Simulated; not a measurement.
Changing the grain radius R: competing polymorphs of an oxide film: bulk, surface, grain-boundary, dopant and field terms. Computed by a small Python program. Command: `OMP_NUM_THREADS=1 python calculate.py 3011567 3011568 out.jsonl polymorph sweep`. One thread of a shared host (Intel(R) Xeon(R) Processor @ 2.30GHz), about 0.01 s of CPU time with the checks.

Phases: monoclinic m (reference), polar orthorhombic o, tetragonal t. Free energies per formula unit (f.u.); 1 J/m^2 x angstrom^3/nm = 6.241509 meV.

Inputs (values chosen for the exercise, of the order of those of hafnia and zirconia):

| quantity | value | unit |
|---|---|---|
| energy of the polar phase o over m | 57.6 | meV/f.u. |
| energy of the tetragonal phase t over m | 150 | meV/f.u. |
| entropy of o over m | 0.0046 | meV/(f.u. K) |
| entropy of t over m | 0.071 | meV/(f.u. K) |
| surface energy of m | 2.83 | J/m^2 |
| surface energy of o | 2.37 | J/m^2 |
| surface energy of t | 2.23 | J/m^2 |
| grain-boundary energy over surface energy | 0.53 | - |
| volume per formula unit Omega | 35 | angstrom^3 |
| film thickness h | 22 | nm |
| temperature T | 300 | K |
| dopant content x | 5.2 | % |
| shift of o per % of dopant | -6.5 | meV/f.u. |
| shift of t per % of dopant | -16 | meV/f.u. |
| width sigma of ln R | 0.36 | - |
| interlayer thickness (SiO2) | 0.78 | nm |

Geometry: columnar grains in a film.

permittivities of m, o, t: 21  30  34

Method:
- Bulk term b = H - T S + (shift) x, zero for m. The undoped bulk turns from m to t at T = H_t/S_t.
- Area per volume: A = 2/h + f_b/R (two free faces; the side wall 2/R is shared by two grains and carries f_b gamma); G = b + gamma Omega A.
- With G = b + gamma Omega A (b the bulk free energy per formula unit, A the area per volume), two phases i, j cross at A_ij = (b_j - b_i)/(Omega (gamma_i - gamma_j)); o has a window only if A_mo < A_ot.
- Grain radii are log-normal by volume with median R and width sigma; the share with A above A* is that with radius below R*, R* = f_b/(A* - 2/h) (all grains if A* <= 2/h), share = (1/2) erfc[-ln(R*/R)/(sqrt 2 sigma)]. Effective permittivity of a layer of thickness h built of such grains, taken in parallel: sum of share x eps; EOT = interlayer + 3.9 h/eps.

One run for each value:

| grain radius R (nm) | G(o) - G(m) (meV/f.u.) | G(t) - G(o) (meV/f.u.) | share of o | effective permittivity |
|---|---|---|---|---|
| 2.5 | -8.019 | 13.816 | 9.0445e-01 | 29.150 |
| 3.7 | -1.110 | 15.919 | 5.8815e-01 | 26.294 |
| 5.5 | 3.601 | 17.353 | 1.8988e-01 | 22.709 |
| 8.2 | 6.790 | 18.323 | 2.3421e-02 | 21.211 |
| 12.0 | 8.846 | 18.949 | 1.1617e-03 | 21.010 |
| 18.0 | 10.326 | 19.399 | 1.5115e-05 | 21.000 |
| 27.0 | 11.312 | 19.699 | 5.8533e-08 | 21.000 |
| 40.0 | 11.953 | 19.894 | 0 | 21.000 |
| 60.0 | 12.397 | 20.030 | 0 | 21.000 |

Over the rows, G(o) - G(m) (meV/f.u.) rises from -8.02 to 12.4; G(t) - G(o) (meV/f.u.) rises from 13.8 to 20.0; share of o falls from 0.904 to 0, flat over part of the range.

Caution (all rows): this is an equilibrium ranking; real films often keep the phase that nucleates first on cooling from t.

Extremes, crossings and ranges named in words are read from the listed rows.
